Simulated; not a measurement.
Interface traps by the conductance method, one level: one step of the calculation.

MOS capacitor on an n-type substrate; psi is the band bending, negative in depletion; only majority carriers are counted. The traps exchange electrons with the conduction band; their admittance lies in parallel with Cd, and that pair in series with Cox and Rs. w = 2 pi f.

Task. What the bridge reads. Z = Rs + 1/(i w Cox) + 1/(Gp + i w Cp); the bridge reads 1/Z = Gm + i w Cm.

Parameters, values chosen for the exercise:
```
symbol,value,unit,meaning
Rs,0.066,ohm cm^2,series resistance times area
f,17,Hz,signal frequency
```

Cox = 367.35460 nF/cm^2
Gp/w = 73.534338 nF/cm^2
Cp = 171.65849 nF/cm^2

Give: Cm; Gm/w.

Result.

Cm = 121.6 nF/cm^2
Gm/w = 33.53 nF/cm^2

Range of the model: In a narrow-gap semiconductor minority carriers respond as well once the bending nears the inversion point; they are left out.

Numbers from a small program (`OMP_NUM_THREADS=1 python calculate.py 2030166 2030167 out.jsonl`; about 0.01 s on one thread of a shared Intel Xeon 2.30GHz).
